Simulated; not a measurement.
Transient enhanced diffusion after implantation: plus-n interstitials, dissolving clusters and loss to the surface: one step, computed by a small program.

The implant leaves n Q interstitials in clusters at depth R_p. While clusters last they hold the free interstitials at a supersaturation S = C_I/C_I*; interstitials drain to the surface, and the part f_I of the dopant diffusion that uses interstitials speeds up in proportion to S.

Question. Duration and total effect at this temperature. The clusters last tau = n Q/J. If they dissolve fully at this T, the extra budget is (D/D* - 1) D* tau.

Inputs (values chosen for the exercise, modelled on phosphorus in silicon): implant dose Q = 1.2e+13 1/cm^2; interstitials kept per ion n = 1; anneal (peak) temperature T = 1000 C.

Anneal: spike.

flux J = 5.488480e+13 1/(cm^2 s)

enhancement D/D* = 208.4306

equilibrium diffusivity D* = 1.023517e-14 cm^2/s

Give: duration tau; extra budget if complete.

Answer.

duration tau = 0.2186 s

extra budget if complete = 4.642e-13 cm^2
